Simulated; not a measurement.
Capacitances from the charging energies.

Inverse problem. A double dot with total capacitances C1, C2 and mutual capacitance Cm has EC1 = q^2 C2/(C1 C2 - Cm^2), EC2 = q^2 C1/(C1 C2 - Cm^2), ECm = q^2 Cm/(C1 C2 - Cm^2). Find C1, C2 and Cm.

Constants: q = 1.602176634e-19 C. Results are converted to the units shown.

EC1, EC2 and ECm (meV): 0.94138898  1.4246874  0.22550168

Answer. The capacitance matrix is q^2 times the inverse of the energy matrix.

C1 = 177 aF
C2 = 117 aF
Cm = 28.0 aF

A small program, about 0.01 s, one thread, Intel Xeon 2.30GHz (shared host): `OMP_NUM_THREADS=1 python calculate.py 2470005 2470006 out.jsonl`
